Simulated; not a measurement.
Band-to-band tunnelling and avalanche in a reverse-biased abrupt junction. Which input was changed? Computed by a small Python program. Command: `OMP_NUM_THREADS=1 python calculate.py 3023174 3023175 out.jsonl zener which`. One thread of a shared host (Intel(R) Xeon(R) Processor @ 2.30GHz), about 0.3 s of CPU time with the checks.

Direct Kane tunnelling in the local field (for indirect gaps the mass is an effective fit) and one ionisation coefficient for both carriers. N is the doping of the light side, or N_A N_D/(N_A + N_D) for the symmetric junction; the built-in voltage is taken as E_g/e.

Inputs (values chosen for the exercise, modelled on GaAs): band gap at 300 K, E_g = 1.39 eV; gap narrowing with temperature, -dE_g/dT = 0.48 meV/K; reduced tunnelling mass m_r = 0.057 m_0; permittivity eps = 12.9; ionisation prefactor a = 2.7e+06 1/cm; ionisation field at 300 K, b = 2.03e+06 V/cm; relative rise of b with temperature = 6.2 1e-4/K; effective doping N = 2.1e+17 1/cm^3; reverse bias V_R = 1.4 V; current density that defines tunnel breakdown, J_0 = 1 A/cm^2; temperature T = 300 K.

Junction: symmetric.

Constants: eps_0 = 8.8541878128e-12 F/m; e = 1.602176634e-19 C; m_0 = 9.1093837015e-31 kg; hbar = 1.054571817e-34 J s.

Method:
- E_g(T) = E_g - (T - 300 K)(-dE_g/dT); b(T) = b [1 + (rise)(T - 300 K)]; w = sqrt(2 eps eps_0 (V_R + E_g/e)/(e N)); F_m = 2 (V_R + E_g/e)/w; the field falls linearly from F_m to 0 on both sides.
- Kane: G(F) = A F^2 exp(-B/F), A = e^2 sqrt(m_r)/(18 pi hbar^2 sqrt(E_g)), B = pi sqrt(m_r) E_g^(3/2)/(2 e hbar), SI units; J = e int G dx x V_R/(V_R + E_g/e), the last factor making J vanish at zero bias; int G dx = (w/F_m) int_0^F_m G dF by 64 Gauss-Legendre points.
- Avalanche: I = (w/F_m) int_0^F_m a exp(-b/F) dF by 64 Gauss-Legendre points, M = 1/(1 - I), breakdown at I = 1.
- V_Z solves J = J_0 and V_A solves I = 1; the lower one is the breakdown voltage; temperature coefficients by a central difference of +/- 10 K.

Problem. One of these inputs alone was changed, within the range given: band gap at 300 K, E_g (0.695 to 2.78); reverse bias V_R (0.7 to 2.8); temperature T (150 to 480); ionisation prefactor a (1.35e+06 to 5.4e+06). Which one, and to what value?

Results:
```
run     tunnel current density (A/cm^2)  peak field F_m (MV/cm)  avalanche breakdown V_A (V)
before                     8.619109e-19               0.4054271                     7.943924
after                      5.929925e-20               0.3883565                     7.943924
```

Solution.

Each candidate set to reproduce tunnel current density, and what it then gives:
```
candidate                           range searched  value needed  peak field F_m (MV/cm)  avalanche breakdown V_A (V)
band gap at 300 K, E_g (eV)          0.695 to 2.78         1.443                 0.40926                       7.8910
reverse bias V_R (V)                    0.7 to 2.8         1.170                 0.38836                       7.9439
temperature T (K)                       150 to 480         189.7                 0.40926                       6.9246
ionisation prefactor a (1/cm)  1.35e+06 to 5.4e+06     no effect                       -                            -
```

Only reverse bias V_R fits every result: it went from 1.4 to 1.17 V. The next best candidate, band gap at 300 K, E_g, misses one result by 5.4 %.
